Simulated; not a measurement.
Gas equilibrium in the Si-H-Cl system over solid silicon: deposition, etching and selectivity. From equilibrium yield back to source per H2 in the feed y_s. Computed by a small Python program. Command: `OMP_NUM_THREADS=1 python calculate.py 3014205 3014206 out.jsonl sicl inv`. One thread of a shared host (Intel(R) Xeon(R) Processor @ 2.30GHz), about 0.4 s of CPU time with the checks.

Ideal gas over pure silicon; species H2, HCl, SiCl4, SiHCl3, SiH2Cl2, SiCl2; Cl2 and SiH4 are negligible. Pressures in bar.

Inputs (values chosen for the exercise, modelled on the Si-H-Cl system): temperature T = 1140 K; pressure p = 0.3 bar; HCl per H2 in the feed y_h = 0; start: log10 p(HCl)/bar = -2; largest number of steps = 60.

Silicon source: SiCl4.

dH of formation from Si, H2, Cl2 (kJ/mol): HCl -94.68, SiCl4 -660.8, SiHCl3 -497.9, SiH2Cl2 -325.9, SiCl2 -170.5

dS of formation (J/(mol K)): HCl 6.1, SiCl4 -130, SiHCl3 -105, SiH2Cl2 -91.9, SiCl2 36.9

Constants: R = 8.314462618 J/(mol K).

Method:
- Per H2: Cl = 4 y_s + y_h, H = 2 + y_h, Si = y_s. Cl/H is conserved; Si/Cl is not.
- K_i = exp[-(dH_i - T dS_i)/(R T)]. Eliminating Cl2 with HCl, a species SiH_a Cl_c has p = K_i K_HCl^(-c) p(HCl)^c p(H2)^((a - c)/2) =: Q_i p(HCl)^c p(H2)^((a - c)/2).
- Two unknowns: for a trial p(HCl), p(H2) follows from the sum of pressures = p; the residual is r = log10[(sum c p)/(2 p(H2) + sum a p)] - log10(Cl/H), the sums running over all species with c chlorine and a hydrogen atoms, HCl included.
- Newton steps in log10 p(HCl) with a backward difference of 1e-6; where no p(H2) fits (a dash) the trial is lowered by 0.5 and later steps stay below it, by halving; the larger root for p(H2) is taken; stop at |r| < 1e-10.
- (Si/Cl) in equilibrium = sum of silicon species/(sum c p). Yield = 1 - (Si/Cl)eq/(Si/Cl)feed: positive for deposition, negative for etching. The feed is at the boundary when y_s/(Cl per H2) equals the equilibrium ratio.

Task: A run gave the result below. Find the source per H2 in the feed y_s, known to lie between 0.0071 and 0.014.

equilibrium yield = 0.3013723

Result:

Each step takes the trial c = (a f_b - b f_a)/(f_b - f_a), f being the result less the target and a, b, c the logarithms of the listed values; c replaces end b, the old b replaces a if the sign of f changed, and otherwise f_a is halved.

Scan of the range:
```
source per H2 in the feed y_s  equilibrium yield
0.00710                                 0.373135
0.00795                                 0.339266
0.00890                                 0.306821
0.00997                                 0.275692
0.01120                                 0.245449
0.01250                                 0.218489
0.01400                                 0.192308
```

False position (Illinois rule, in the logarithm of the input) inside the bracket:
```
step       end a       end b       trial  equilibrium yield
1     0.00890000  0.00997000  0.00907864           0.301261
2     0.00890000  0.00907864  0.00907154           0.301479
3     0.00907864  0.00907154  0.00907500           0.301372
4     0.00907154  0.00907500  0.00907500           0.301372
```

Equilibrium yield falls at every point of a 13-point scan of the range (every second point is shown), so one value fits; it is bracketed by 0.00890 and 0.00997. Answer: source per H2 in the feed y_s = 0.009075.

Caution: at this temperature surface kinetics limit the rate, and the equilibrium yield only bounds the size of the real one.
